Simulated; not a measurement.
# Inputs raised by 2 %, one at a time

Model: photoconductance decay in a wafer: bulk and surface recombination modes, and iron detection by pair splitting. Computed by a small Python program. Command: `OMP_NUM_THREADS=1 python calculate.py 3112667 3112668 out.jsonl pcd sens`. One thread of a shared host (Intel(R) Xeon(R) Processor @ 2.30GHz), about 0.03 s of CPU time with the checks.

Both faces of the wafer have the same S; injection is low and all coefficients are constant. x runs from -W/2 to W/2.

Inputs (values chosen for the exercise, modelled on p-type silicon): thickness W = 775 micrometre; diffusivity D = 28.3 cm^2/s; bulk lifetime tau_b without iron = 16 microsecond; surface recombination velocity S = 1.6 cm/s; iron density [Fe] = 9.1e+11 1/cm^3; electron cross section of Fe_i = 1e-14 cm^2; effective electron cross section of FeB = 4.7e-16 cm^2; thermal velocity v_th = 1.1e+07 cm/s; boron density N_A = 2.9e+15 1/cm^3; storage temperature T = 298 K.

Constants: k_B = 8.617333262e-05 eV/K.

Method:
- Even modes cos(a x) obey b tan b = S W/(2 D) with b = a W/2, odd modes sin(a x) obey -b cot b = S W/(2 D); each decays at the rate 1/tau_b + D a^2.
- tau_eff is the decay time of the first mode. The surface time is 1/(D a^2) of that mode; shortcuts for it are W/(2 S), W^2/(pi^2 D) and their sum, whose error is sum/surface time - 1.
- Low-injection rates add: 1/tau = 1/tau_eff + v_th sigma [Fe], with sigma of FeB before and of Fe_i after the pairs are split; [Fe] = C (1/tau_after - 1/tau_before), C = 1/(v_th (sigma_i - sigma_FeB)); a 1 % change needs about [Fe] = 0.01 C/tau_eff. The value for FeB is an effective one that includes re-emission from its level.
- Association time tau_a = 5.7e5 (T/N_A) exp(0.66 eV/(k_B T)) s with T in K and N_A in 1/cm^3 (an empirical form); the unpaired share is exp(-t/tau_a).

Runs; columns: (1) input moved; (2) from; (3) to; (4) surface time (microsecond); (5) lifetime after splitting (microsecond); (6) drop of the lifetime (%); (7) tau_a (min):
```
(1)                                                 (2)        (3)    (4)     (5)     (6)     (7)
base run                                              -          -  24236  6.1485  58.654  141.73
thickness W (micrometre)                            775      790.5  24722  6.1485  58.654  141.73
diffusivity D (cm^2/s)                             28.3     28.866  24236  6.1485  58.654  141.73
bulk lifetime tau_b without iron (microsecond)       16      16.32  24236  6.1952  59.099  141.73
electron cross section of Fe_i (cm^2)             1e-14   1.02e-14  24236  6.0737  59.157  141.73
effective electron cross section of FeB (cm^2)  4.7e-16  4.794e-16  24236  6.1485  58.596  141.73
boron density N_A (1/cm^3)                      2.9e+15  2.958e+15  24236  6.1485  58.654  138.95
storage temperature T (K)                           298     303.96  24236  6.1485  58.654   87.34
```

Exponents ln(y'/y) / ln(x'/x):
```
input                                    surface time  lifetime after splitting  drop of the lifetime    tau_a
thickness W                                     1.001                     0.000                 0.000    0.000
diffusivity D                                  -0.001                     0.000                 0.000    0.000
bulk lifetime tau_b without iron                0.000                     0.382                 0.382    0.000
electron cross section of Fe_i                  0.000                    -0.618                 0.431    0.000
effective electron cross section of FeB         0.000                     0.000                -0.050    0.000
boron density N_A                               0.000                     0.000                 0.000   -1.000
storage temperature T                           0.000                     0.000                 0.000  -24.448
```

Among the inputs moved here: surface time answers most in size to thickness W (exponent +1.001); its exponent is below 0.0005 for bulk lifetime tau_b without iron, electron cross section of Fe_i, effective electron cross section of FeB, boron density N_A, storage temperature T. Its exponent +1.001 in thickness W: slow surfaces, W/(2 S). Lifetime after splitting answers most in size to electron cross section of Fe_i (exponent -0.618), next to bulk lifetime tau_b without iron (+0.382); its exponent is below 0.0005 for thickness W, diffusivity D, effective electron cross section of FeB, boron density N_A, storage temperature T. drop of the lifetime answers most in size to electron cross section of Fe_i (exponent +0.431), next to bulk lifetime tau_b without iron (+0.382); its exponent is below 0.0005 for thickness W, diffusivity D, boron density N_A, storage temperature T. tau_a answers most in size to storage temperature T (exponent -24.448), next to boron density N_A (-1.000); its exponent is below 0.0005 for thickness W, diffusivity D, bulk lifetime tau_b without iron, electron cross section of Fe_i, effective electron cross section of FeB. Its exponent -1.000 in boron density N_A: each boron atom is a sink.

Extremes, crossings and ranges named in words are read from the listed rows.
